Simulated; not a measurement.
# Interface traps by the conductance method, a continuum of levels: sensitivity to the trap density

MOS capacitor on an n-type substrate; psi is the band bending, negative in depletion; only majority carriers are counted. The traps exchange electrons with the conduction band; their admittance lies in parallel with Cd, and that pair in series with Cox and Rs. w = 2 pi f.

At the peak frequency, f = 4640.5 Hz. Cox = 3.9 eps0/EOT, LD = sqrt(eps0 eps_r Vt/(q Nd)), u = psi/Vt, Cd = (eps0 eps_r/(sqrt(2) LD)) |exp(u) - 1|/sqrt(exp(u) - u - 1); ns = Nd exp(u); tau = 1/(sn vth ns), Cit = q Dit (Dit per eV). With x = w tau: Gp/w = Cit ln(1 + x^2)/(2 x), Cp = Cd + Cit arctan(x)/x. Z = Rs + 1/(i w Cox) + 1/(Gp + i w Cp); the bridge reads 1/Z = Gm + i w Cm. Ignoring Rs: Gp/w = w Cox^2 Gm/[Gm^2 + w^2 (Cox - Cm)^2].

Parameters, values chosen for the exercise; band and dielectric values close to those of silicon: temperature T = 300 K; relative permittivity eps_r = 11.9; donor density Nd = 5.3e16 cm^-3; equivalent oxide thickness EOT = 1.7 nm; band bending psi ps = -0.212 V; capture cross-section for electrons sn = 4.6e-17 cm^2; thermal velocity vth = 2.2e7 cm/s; series resistance times area Rs = 0 ohm cm^2.

Constants: q = 1.602176634e-19 C, kB = 1.380649e-23 J/K, Vt = kB T/q, eps0 = 8.8541878128e-14 F/cm where lengths are in cm. Results are converted to the units shown.

Sensitivity to the trap density:
```
Dit (cm^-2 eV^-1)    Cit/Cox  Gp/w (nF/cm^2)  Cm (nF/cm^2)  Gm/w (nF/cm^2)
1.2e9              9.4651e-5        0.077360        144.08        0.066775
2.8e9              2.2085e-4         0.18051        144.21         0.15579
6.8e9              5.3636e-4         0.43838        144.52         0.37822
1.7e10             0.0013409          1.0959        145.30         0.94476
4e10               0.0031550          2.5787        147.07          2.2188
9.7e10             0.0076510          6.2533        151.45          5.3556
2.4e11              0.018930          15.472        162.40          13.098
5.7e11              0.044959          36.746        187.41          30.287
```

What does the comparison show?

Gp/w is proportional to Dit, while the reading Gm/w rises from 0.0668 to 30.3 nF/cm^2, as Dit^(1.00) between the first two rows and Dit^(0.97) between the last two.

A small program, `OMP_NUM_THREADS=1 python calculate.py 2030147 2030148 out.jsonl`; Intel Xeon 2.30GHz, shared host, one thread, about 0.01 s.
